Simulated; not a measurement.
Inside a calculation. Model: low-temperature mobility of a two-dimensional electron gas with static screening. Computed by a small Python program that keeps every step. Command: `OMP_NUM_THREADS=1 python calculate.py 3010589 3010590 out.jsonl twodeg walk`. One thread of a shared host (Intel(R) Xeon(R) Processor @ 2.30GHz), about 0.01 s of CPU time with the checks. Intermediate numbers are printed to about 6 digits and carried at full precision; extremes and crossings named in words are read from the listed rows.

One subband is filled, the gas is degenerate and scatters at the Fermi circle; one permittivity serves on both sides of the interface. All formulas are in SI units, masses times m_0. Piezoelectric and polar phonons are left out, and n_s is taken as set by a gate, independent of N_i.

Inputs (values chosen for the exercise, modelled on a GaN heterojunction):

| quantity | value | unit |
|---|---|---|
| in-plane mass m | 0.205 | m_0 |
| mass across the layer m_z | 0.196 | m_0 |
| permittivity eps | 9.83 | - |
| valley degeneracy g_v | 1 | - |
| sheet density n_s | 4.9e+11 | 1/cm^2 |
| depletion charge N_d | 7.9e+10 | 1/cm^2 |
| roughness height Delta | 0.47 | nm |
| correlation length Lambda | 1.1 | nm |
| remote charge density N_i | 1.8e+12 | 1/cm^2 |
| distance d of the charges from the interface | 37 | nm |
| density rho | 6150 | kg/m^3 |
| sound velocity v_l | 7730 | m/s |
| deformation potential D_A | 9.6 | eV |
| temperature T | 40 | K |

Wave function: Fang-Howard. Roughness spectrum: exponential.

Constants: m_0 = 9.1093837015e-31 kg; e = 1.602176634e-19 C; eps_0 = 8.8541878128e-12 F/m; hbar = 1.054571817e-34 J s; k_B = 1.380649e-23 J/K.

## Fermi circle, screening and layer thickness

k_F = sqrt(2 pi n_s/g_v); E_F = hbar^2 k_F^2/(2 m); q_TF = g_v m e^2/(2 pi eps eps_0 hbar^2); Fang-Howard parameter b = [12 m_z e^2 (N_d + 11 n_s/32)/(eps eps_0 hbar^2)]^(1/3), mean depth 3/b; effective field F = e (N_d + n_s/2)/(eps eps_0).

k_F = 0.175464 1/nm

E_F = 5.72196 meV

q_TF = 0.788187 1/nm

b = 0.519979 1/nm

mean depth = 5.76946 nm

effective field F = 0.0596421 MV/cm

q_TF/(2 k_F) = 2.25: screening is strong for back-scattering. Caution: k_B T exceeds a quarter of E_F, so scattering at the Fermi circle alone and zero-temperature screening are rough.

## The integrands at a few angles

Form factors with u = q/b: screening G(q) = [1 + 9u/8 + 3u^2/8]/(1 + u)^3, remote charge P(q) = exp(-q d)/(1 + u)^3. Dielectric function eps(q) = 1 + q_TF G(q)/q, with q = 2 k_F sin(theta/2). Roughness: <|U|^2> = (e F)^2 S(q), S = pi Delta^2 Lambda^2/(1 + q^2 Lambda^2/2)^(3/2). Remote charges: <|U|^2> = N_i [e^2 P(q)/(2 eps eps_0 q)]^2. The last two columns are (m/(pi hbar^3)) <|U|^2>/eps(q)^2.

Integrands (1e9/(s rad)):

| theta (degrees) | q (1/nm) | G | eps(q) | roughness | remote charges |
|---|---|---|---|---|---|
| 5 | 0.015307 | 0.947296 | 49.7773 | 1.56808e-02 | 9.24941e+03 |
| 15 | 0.045805 | 0.855443 | 15.7199 | 1.56963e-01 | 7.77521e+02 |
| 30 | 0.090827 | 0.745241 | 7.4671 | 6.91785e-01 | 1.97833e+01 |
| 60 | 0.175464 | 0.594528 | 3.6706 | 2.80556e+00 | 1.91858e-02 |
| 90 | 0.248144 | 0.503257 | 2.5985 | 5.44811e+00 | 4.86637e-05 |
| 135 | 0.324215 | 0.431673 | 2.0494 | 8.43519e+00 | 9.33869e-08 |
| 180 | 0.350928 | 0.410782 | 1.9226 | 9.43892e+00 | 1.04070e-08 |

## Interface roughness

1/tau_t = (m/(pi hbar^3)) int_0^pi (1 - cos theta) <|U|^2>/eps(q)^2 dtheta; the quantum rate 1/tau_q drops the factor (1 - cos theta); 200 Gauss-Legendre points in s with theta = pi s^2, s from 0 to 1; mu = e tau_t/m.

tau_t, roughness = 42.7847 ps

tau_q, roughness = 63.0203 ps

roughness mobility = 367076 cm^2/(V s)

tau_t/tau_q, roughness = 0.678902

k_F Lambda = 0.19: the roughness is short against the Fermi wavelength and scatters through large angles.

## Remote charges

The formulas are those given above.

tau_t, charges = 89.6366 ps

tau_q, charges = 0.444496 ps

remote-charge mobility = 769047 cm^2/(V s)

tau_t/tau_q, charges = 201.659

With D = d + 3/b = 42.8 nm, k_F D = 7.50 and q_TF D = 33.71. When both are large, only small angles survive the factor exp(-2 q D) and tau_t/tau_q tends to (2 k_F D)^2, here 225, close to the computed ratio.

## Acoustic phonons

Unscreened deformation potential in equipartition: 1/tau = m D_A^2 k_B T I/(rho v_l^2 hbar^3), I = int |psi|^4 dz = 3 b/16 for the Fang-Howard function (used for both wave-function options); mu = e tau/m. Bloch-Grueneisen temperature T_BG = 2 hbar v_l k_F/k_B.

acoustic mobility = 155451 cm^2/(V s)

T_BG = 20.7200 K

## All together

At the Fermi circle the rates add, so 1/mu is the sum; sheet resistance 1/(n_s e mu); mean free path hbar k_F mu/e; the quantum time adds the rates 1/tau_q, with the isotropic acoustic rate e/(m mu).

Mobilities:

| process | mu (cm^2/(V s)) | share of 1/mu (%) |
|---|---|---|
| roughness | 367076 | 26.0507 |
| remote charges | 769047 | 12.4343 |
| acoustic phonons | 155451 | 61.5150 |

mobility mu = 95625.7 cm^2/(V s)

sheet resistance = 133.205 ohm

mean free path = 1104.40 nm

Dingle ratio tau_t/tau_q = 25.8669

The largest single share of 1/mu (62 %) belongs to acoustic phonons: disorder is weak enough for lattice vibrations to show. The Dingle ratio of 25.9 marks small-angle scattering by a smooth potential.

Checks made by the program: angular integral against adaptive quadrature (relative difference below 1e-10).
